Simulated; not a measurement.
# Charge stability of a double quantum dot, constant-interaction model with a charge sensor: a scan of gate 1

Capacitance matrix C = [[C1, -Cm], [-Cm, C2]], C1 = G1 + X1 + Cm + L1, C2 = G2 + X2 + Cm + L2. Gate charges n1 = (G1 V1 + X1 V2)/q, n2 = (X2 V1 + G2 V2)/q. The state (N1, N2) has U = (1/2) d^T E d with d = (N1 - n1, N2 - n2) and E = q^2 C^(-1). Leads at 0 V; no tunnel coupling, spin or level spacing. The sensor reads s1 <N1> + s2 <N2>.

Thermal means over all states within two electrons of the gate charges.

Parameters, values chosen for the exercise: gate 1 to dot 1 G1 = 1.8 aF; gate 2 to dot 2 G2 = 1.4 aF; gate 2 to dot 1 X1 = 0.32 aF; gate 1 to dot 2 X2 = 0.14 aF; between the dots Cm = 0.97 aF; dot 1 to leads and ground L1 = 4.9 aF; dot 2 to leads and ground L2 = 5.8 aF; sensor weight of dot 1 s1 = 0.7; sensor weight of dot 2 s2 = 0.32; temperature T = 2.8 K; voltage of gate 2 V2 = 75.1 mV.

Constants: q = 1.602176634e-19 C, kB = 1.380649e-23 J/K, Vt = kB T/q. Results are converted to the units shown.

A scan of gate 1:
```
V1 (mV)   <N1>   <N2>  sensor  N1 of the ground state  N2 of the ground state
52.4     1.000  1.000   1.020                       1                       1
69.1     1.000  1.000   1.020                       1                       1
85.7     1.000  1.000   1.020                       1                       1
102      1.000  1.000   1.020                       1                       1
119      1.030  1.000   1.041                       1                       1
136      2.000  1.000   1.720                       2                       1
152      2.000  1.000   1.720                       2                       1
169      2.000  1.000   1.720                       2                       1
185      2.000  1.000   1.720                       2                       1
202      2.000  1.000   1.720                       2                       1
219      3.000  1.000   2.420                       3                       1
235      3.000  1.000   2.420                       3                       1
252      3.000  1.000   2.420                       3                       1
```

The ground state changes 2 time(s) between the rows listed: (1,1) to (2,1); (2,1) to (3,1). Adding to dot 1 moves the sensor by s1 = 0.7, adding to dot 2 by s2 = 0.32, and a shift from dot 2 to dot 1 by 0.380. Far from triple points dot 1 gains an electron about every q/(G1 + X2 Cm/C2) = 88.2 mV.

Computed by a small program: `OMP_NUM_THREADS=1 python calculate.py 2470006 2470007 out.jsonl`, one thread of a shared Intel Xeon 2.30GHz, about 0.01 s for the whole run.
